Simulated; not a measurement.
Electron mobility of a polar semiconductor by Rode's iterative solution of the Boltzmann equation: one step, computed by a small program. Command: `OMP_NUM_THREADS=1 python calculate.py 3031698 3031699 out.jsonl rode walk`. One thread of a shared host (Intel(R) Xeon(R) Processor @ 2.30GHz), about 0.01 s of CPU time with the checks.

The distribution is f(E) + e F l(E) (-df/dE) cos(theta) for a weak field F, theta counted from the force; l(E) is a mean free path. Elastic processes enter by their momentum rate, polar optical phonons by out- and in-scattering terms. One valley only: where upper valleys lie close, measured mobilities are lower. The density n is prescribed, even where a narrow-gap material would have more intrinsic carriers.

Problem. Fermi level and screening. Kane band: hbar^2 k^2/(2 m) = E (1 + alpha E), speed v = hbar k/(m (1 + 2 alpha E)), states per spin, volume and energy g(E) = m k (1 + 2 alpha E)/(2 pi^2 hbar^2); overlap factors are set to 1. Masses are multiplied by m_0 and all formulas are in SI units. The reduced Fermi level eta = E_F/(k_B T) solves n = 2 Z int g f dE with f = 1/(1 + exp(x - eta)) (Z = 1 unless valleys are given); screening length L_s = sqrt(eps_s eps_0 k_B T/(e^2 dn/deta)), dn/deta = 2 Z int g f (1 - f) dE. Integrals over x = E/(k_B T) use 160 Gauss-Legendre points in u = sqrt(x) from 0 to sqrt(max(eta, 0) + 32). N_I = n (1 + C)/(1 - C).

Inputs (values chosen for the exercise, modelled on AlN):

| quantity | value | unit |
|---|---|---|
| effective mass m | 0.334 | m_0 |
| non-parabolicity alpha | 0.094 | 1/eV |
| static permittivity eps_s | 8.5 | - |
| electron density n | 6e+15 | 1/cm^3 |
| compensation ratio C | 0 | - |
| temperature T | 300 | K |

Band: Kane. Elastic processes: acoustic, impurity.

Constants: k_B = 8.617333262e-05 eV/K; m_0 = 9.1093837015e-31 kg; e = 1.602176634e-19 C; hbar = 1.054571817e-34 J s; eps_0 = 8.8541878128e-12 F/m; k_B = 1.380649e-23 J/K.

Give: reduced Fermi level eta; screening length L_s; ionised impurity density N_I.

Solution.

reduced Fermi level eta = -6.7024

screening length L_s = 44.998 nm

ionised impurity density N_I = 6.00e+15 1/cm^3
